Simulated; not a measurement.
Virtual-crystal alloy A(1-x)B(x) in sp3s* tight binding, step by step. Values are carried at full precision from step to step, so a last printed digit may differ when a step is redone from the rounded ones.

Virtual crystal: a(x) = (1 - x) aA + x aB (Vegard); the six levels are averaged linearly; the seven couplings follow Harrison's rule, V(x) a(x)^2 = (1 - x) V_A aA^2 + x V_B aB^2. No spin-orbit coupling and no disorder. Gaps are measured from the top of the valence band at Gamma; the Delta value is the minimum on (kx,0,0) for kx from 0.5 to 1.

Values chosen for the exercise (A near a published set for GaSb, B for GaAs; such sets place X and L only to about 0.5 eV; shifted at random, so the results belong to these values and not to a real crystal):
- aA = 6.094 angstrom (lattice constant of A)
- aB = 5.653 angstrom (of B)
- pA = (-7.336, 0.854, -3.893, 2.91, 6.634, 5.969, -6.159, 1.581, 4.125, 4.962, 4.683, 4.983, 4.221) eV (order Esa, Epa, Esc, Epc, Exa, Exc, Vss, Vxx, Vxy, Vsapc, Vscpa, Vxapc, Vpaxc)
- pB = (-8.349, 1.04, -2.651, 3.678, 8.592, 6.738, -6.473, 1.958, 5.097, 4.473, 5.767, 4.827, 4.792) eV (the same for B)
- x = 0.45 (fraction of B)

## Parameters of the alloy

Form a(x) and the thirteen parameters.

a(x) = 5.8956 angstrom

parameters (eV): Esa -7.7919, Epa 0.9377, Esc -3.3341, Epc 3.2556, Exa 7.5151, Exc 6.3151, Vss -6.2974, Vxx 1.7392, Vxy 4.5329, Vsapc 4.7666, Vscpa 5.1380, Vxapc 4.9254, Vpaxc 4.4631

Against a plain linear average the 1/a^2 rule changes Vss by +2.9 meV and Vxy by -29.5 meV.

## Levels at Gamma

The parameters stand in the order Esa, Epa, Esc, Epc, Exa, Exc, Vss, Vxx, Vxy, Vsapc, Vscpa, Vxapc, Vpaxc. At k = 0 the s levels are the roots of [[Esa, Vss], [Vss, Esc]] and the p levels those of [[Epa, Vxx], [Vxx, Epc]]; the direct gap runs from the lower p root to the lower of the two upper roots.

s roots (eV): -12.2432  1.1173

p roots (eV): 0.0067  4.1866

direct gap = 1.1106 eV

The lowest empty level at Gamma is s-like.

## The Hamiltonian at X

sp3s* tight binding, nearest neighbours only: anion (a) at 0, cation (c) at a/4 (1,1,1), orbitals s, px, py, pz, s* on each; k in units of 2 pi/a. With phases e_j = exp(i (pi/2) k.n_j) for n = (1,1,1), (1,-1,-1), (-1,1,-1), (-1,-1,1): g0 = (e1+e2+e3+e4)/4, g1 = (e1+e2-e3-e4)/4, g2 = (e1-e2+e3-e4)/4, g3 = (e1-e2-e3+e4)/4. The diagonal holds the levels Esa, Epa, Exa (s*) and Esc, Epc, Exc. Anion-cation block: <sa|sc> = Vss g0; <sa|xc> = Vsapc g1; <xa|sc> = -Vscpa g1; <xa|xc> = Vxx g0; <xa|yc> = <ya|xc> = Vxy g3, <xa|zc> = <za|xc> = Vxy g2, <ya|zc> = <za|yc> = Vxy g1; <s*a|xc> = Vxapc g1; <xa|s*c> = -Vpaxc g1; y and z take g2 and g3 in place of g1; s-s* and s*-s* vanish.

k = (1,0,0); parameters in the order Esa, Epa, Esc, Epc, Exa, Exc, Vss, Vxx, Vxy, Vsapc, Vscpa, Vxapc, Vpaxc.

g0, g1, g2, g3: 0.0000  1.0000i  0.0000  0.0000

H (eV), lower triangle (Hermitian):
```
           sa       xa        ya        za       s*a       sc      xc      yc      zc     s*c
sa    -7.7919
xa          0   0.9377
ya          0        0    0.9377
za          0        0         0    0.9377
s*a         0        0         0         0    7.5151
sc          0  5.1380i         0         0         0  -3.3341
xc   -4.7666i        0         0         0  -4.9254i        0  3.2556
yc          0        0         0  -4.5329i         0        0       0  3.2556
zc          0        0  -4.5329i         0         0        0       0       0  3.2556
s*c         0  4.4631i         0         0         0        0       0       0       0  6.3151
```

## Levels at X

Diagonalise H; four bands are filled. The top of the valence band is the lower p root at Gamma.

levels (eV): -9.7503  -7.2578  -2.5820  -2.5820  1.5864  1.7556  6.7753  6.7753  9.4209  11.1428

gap from the valence top to X = 1.5797 eV

## The three valleys

The same at Gamma, along Delta and at L.

gaps (eV): Gamma 1.1106, Delta 1.5737, L 1.2797

position of the Delta minimum = 0.908 2 pi/a

In this model the alloy is direct, with its lowest valley at Gamma and the next 169 meV above. So small a spacing lies within the error of the model, so its order says little about the real alloy. The bowing from disorder and bond relaxation, left out here, lowers real gaps, by tenths of an eV in badly matched pairs.

## Checks

- Direct gap from the blocks against the full matrix: both 1.11056.

A small program: `OMP_NUM_THREADS=1 python calculate.py 1482193 1482194 out.jsonl`; about 0.1 s, one thread, shared Intel(R) Xeon(R) Processor @ 2.30GHz.
